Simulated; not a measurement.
Comparisons within one model: short-period [001] superlattice in sp3s* tight binding. A value that a table varies takes the place of the one given here.

Planes alternate anion, cation along [001], a/4 apart; at zero in-plane momentum s, pz, s* form one block. All levels of A are shifted so that its Ev (lower root of [[Epa, Vxx], [Vxx, Epc]]) is 0, and those of B so that its Ev is -dEv. A monolayer is an anion plane and the cation plane above it; an anion between unlike cations takes the mean of the two anion levels; each bond takes the couplings of its cation. Block from an anion to the cation above: U with Vss/2 (s,s), Vsapc/2 (s,z), -Vscpa/2 (z,s), Vxx/2 (z,z), Vxapc/2 (s*,z), -Vpaxc/2 (z,s*); to the cation below: the same with the s-z and s*-z signs reversed. The cell of n + m monolayers is closed with the phase exp(2 pi i q). No spin-orbit coupling. In this block 2 (n + m) levels are filled.

For the two lowest empty levels at q = 0: energy, share of the cation weight on A, and Gamma character, the share of the cation amplitudes with Fourier index |j|/(n + m) < 1/4 along the stack (near 1: Gamma-like, near 0: folded from X).

Inputs chosen for the exercise (A near a published set for InP, B for GaP; the strain from their mismatch of about 7 % is left out; not measured data):
- pA = (-8.53, 0.876, -1.48, 4.046, 8.284, 7.062, -5.358, 1.883, 4.227, 2.227, 5.598, 3.46, 4.472) eV (order Esa, Epa, Esc, Epc, Exa, Exc, Vss, Vxx, Vxy, Vsapc, Vscpa, Vxapc, Vpaxc)
- pB = (-8.091, 1.124, -2.193, 4.119, 8.515, 7.171, -7.46, 2.147, 5.152, 4.27, 6.312, 4.668, 5.096) eV (the same for B)
- dEv = 0.37 eV (valence offset: Ev(B) lies this far below Ev(A))
- a = 5.867 angstrom (lattice constant, taken common; strain is left out)
- nw = 15 (monolayers of A)
- n2 = 4 (monolayers of A)
- m2 = 6 (monolayers of B)

## Equal layers of growing thickness

n = m.

Lowest empty levels:
```
n = m  layer (angstrom)  E1 (eV)  on A  Gamma  E2 (eV)  on A  Gamma
2                   5.9   1.8346  0.71   0.92   2.1369  0.36   0.00
3                   8.8   1.7998  0.77   0.99   2.0928  0.18   0.00
4                  11.7   1.7573  0.82   0.99   2.0578  0.10   0.00
6                  17.6   1.6747  0.90   0.99   2.0158  0.04   0.00
8                  23.5   1.6099  0.94   1.00   1.9963  0.02   0.00
10                 29.3   1.5637  0.96   1.00   1.9026  0.91   0.99
12                 35.2   1.5310  0.97   1.00   1.8094  0.93   0.99
14                 41.1   1.5074  0.98   1.00   1.7405  0.95   1.00
18                 52.8   1.4767  0.99   1.00   1.6466  0.97   1.00
```

The lowest level is Gamma-like on all rows: the X levels of both layers lie too high to be reached. At n = 18 the lowest level lies 0.068 eV above the lowest bulk edge of the two crystals, with 99 % of its cation weight on A.

## Miniband width against barrier thickness

nw monolayers of A and m of B; lowest empty level at q = 0 and q = 1/2. The decay constant is ln(width(4)/width(6)) over two monolayers, each a/2 thick.

Lowest miniband:
```
m  E(q = 0) (eV)  E(q = 1/2) (eV)  width (meV)  Gamma character
1         1.4492           1.5324       83.261             1.00
2         1.4699           1.5207       50.769             1.00
3         1.4816           1.5125       30.953             1.00
4         1.4882           1.5072       18.939             1.00
5         1.4921           1.5037       11.591             1.00
6         1.4945           1.5016        7.094             1.00
8         1.4967           1.4994        2.659             1.00
```

decay constant = 0.1674 1/angstrom

The width falls from 83.3 to 2.66 meV, as exp(-kappa d) with kappa = 0.167 1/angstrom, which stands for the decay constant of the barrier at this energy: each monolayer costs a factor 1.63. The level at q = 0 rises by 48 meV towards that of a single well.

## What each change does

A cell with n = n2 and m = m2. Each row changes one parameter from the base and keeps the others.

Results:
```
case           E1 (eV)  A share 1  Gamma 1  E2 (eV)  A share 2  Gamma 2
base            1.7960       0.82     0.99   2.0154       0.04     0.00
n2 = 6          1.6747       0.90     0.99   2.0158       0.04     0.00
m2 = 8          1.8119       0.83     0.99   1.9962       0.02     0.00
dEv = 0.47 eV   1.7730       0.80     0.99   1.9196       0.04     0.01
```

The largest shifts from the base row, up to three for each result and ties (the steps differ in size, so this ranks the rows, not the parameters). E1 (eV): n2 -0.1212, dEv -0.0230, m2 +0.0159. A share 1: n2 +0.07, dEv -0.02, m2 +0.01. Gamma 1: unchanged at the printed digits by n2, m2 and dEv. E2 (eV): dEv -0.0958, m2 -0.0192, n2 +0.0004. A share 2: m2 -0.02; unchanged at the printed digits by n2 and dEv. Gamma 2: dEv +0.00; unchanged at the printed digits by n2 and m2.

Run: a small program, `OMP_NUM_THREADS=1 python calculate.py 1452341 1452342 out.jsonl`; Intel(R) Xeon(R) Processor @ 2.30GHz, one thread, shared host; about 0.4 s of CPU time with all checks.
